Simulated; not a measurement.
Changing the insulator thickness t_ox: MOS capacitor with interface traps: C-V stretch-out, conductance peak and subthreshold swing. Computed by a small Python program. Command: `OMP_NUM_THREADS=1 python calculate.py 3029659 3029660 out.jsonl mostraps sweep`. One thread of a shared host (Intel(R) Xeon(R) Processor @ 2.30GHz), about 0.01 s of CPU time with the checks.

Energies at the interface are counted from the valence band. psi > 0 means bending towards depletion, so the surface potential is -psi. Boltzmann statistics, full ionisation, no quantum confinement. Traps are neutral when filled up to E_n, with a sharp (zero-temperature) occupation.

Inputs (values chosen for the exercise, modelled on GaN, with an insulator like HfO2):
```
quantity                               value         unit
gap E_g                                 3.37           eV
electron mass m_e                      0.203          m_0
valleys M_c                                1            -
hole mass m_h                           1.35          m_0
dielectric constant eps_s               9.71            -
doping N                             3.8e+15        cm^-3
insulator constant eps_ox               21.2            -
work-function difference phi_ms        -0.75            V
fixed charge N_f                    -6.4e+11        cm^-2
trap density D_0                     5.6e+11  cm^-2 eV^-1
neutrality level E_n                    1.22           eV
band bending towards depletion psi      0.25            V
temperature T                            400            K
peak density D_1                     1.6e+12  cm^-2 eV^-1
peak width w                            0.13           eV
peak position E_p                       1.18           eV
```

Substrate: n-type. Trap spectrum: flat plus a Gaussian peak.

Constants: m_0 = 9.1093837015e-31 kg; k_B = 1.380649e-23 J/K; h = 6.62607015e-34 J s; k_B = 8.617333262e-05 eV/K; eps_0 = 8.8541878128e-12 F/m; e = 1.602176634e-19 C.

Method:
- N_c = 2 M_c (2 pi m_e k_B T/h^2)^(3/2) and N_v = 2 (2 pi m_h k_B T/h^2)^(3/2), masses in units of m_0.
- n_i = sqrt(N_c N_v) exp(-E_g/2 k_B T); E_F = E_g - k_B T ln(N_c/N); phi_B = (k_B T/e) ln(N/n_i); L_D = sqrt(eps_s eps_0 k_B T/(e^2 N)); C_ox = eps_ox eps_0/t_ox.
- With u = psi/k_B T and r = (n_i/N)^2: F = sqrt(exp(-u) + u - 1 + r (exp(u) - u - 1)); Q_s = +sign(u) sqrt(2) eps_s eps_0 (k_B T/e) F/L_D; C_s = (eps_s eps_0/(sqrt(2) L_D)) |1 - exp(-u) + r (exp(u) - 1)|/F; at high frequency, below strong inversion, the terms in r are dropped.
- D(E) = D_0 + D_1 exp(-(E - E_p)^2/2 w^2).
- E_F at the interface is E_s = E_F - psi; Q_it = -e int from E_n to E_s of D(E) dE; C_it = e D(E_s) (per volt); V_G = phi_ms - psi - (Q_s + Q_it + e N_f)/C_ox.
- C_LF = [1/C_ox + 1/(C_s + C_it)]^-1; C_HF = [1/C_ox + 1/C_s(HF)]^-1; high-low estimate D = [(1/C_LF - 1/C_ox)^-1 - (1/C_HF - 1/C_ox)^-1]/e; stretch-out |dV_G/d psi| = 1 + (C_s + C_it)/C_ox; swing factor at this bending (the subthreshold swing when psi lies between phi_B and 2 phi_B) S = ln(10) (k_B T/e)(1 + (C_s(HF) + C_it)/C_ox).

One run for each value:
```
insulator thickness t_ox (nm)  swing factor S (mV/decade)  C_HF (microF/cm^2)  stretch-out  gate voltage V_G (V)
1.5                                                 80.16            0.034723       1.0100              -0.97854
2.7                                                 80.79            0.034647       1.0179              -0.96138
5.0                                                 82.00            0.034500       1.0332              -0.92847
9.1                                                 84.16            0.034242       1.0604              -0.86982
17.0                                                88.32            0.033756       1.1128              -0.75681
30.0                                                95.17            0.032984       1.1990              -0.57084
55.0                                               108.33            0.031596       1.3649              -0.21321
100.0                                              132.03            0.029372       1.6635               0.43053
```

Describe and explain the trends.

Over the rows, swing factor S (mV/decade) rises from 80.2 to 132 (exponent d ln y / d ln x 0.013 between the first rows and 0.33 between the last); C_HF (microF/cm^2) falls from 0.0347 to 0.0294 (exponent d ln y / d ln x -0.0038 between the first rows and -0.12 between the last); stretch-out rises from 1.01 to 1.66 (exponent d ln y / d ln x 0.013 between the first rows and 0.33 between the last). At the low end the exponent of C_HF is 0.00, close to 0: the depletion capacitance rules the series. A thinner insulator raises C_ox, so the same traps and the same depletion layer cost less gate voltage.

Caution (all rows): traps deeper than about 24 k_B T and minority carriers reach equilibrium slowly or not at all, so the charges here are limits for very slow sweeps.
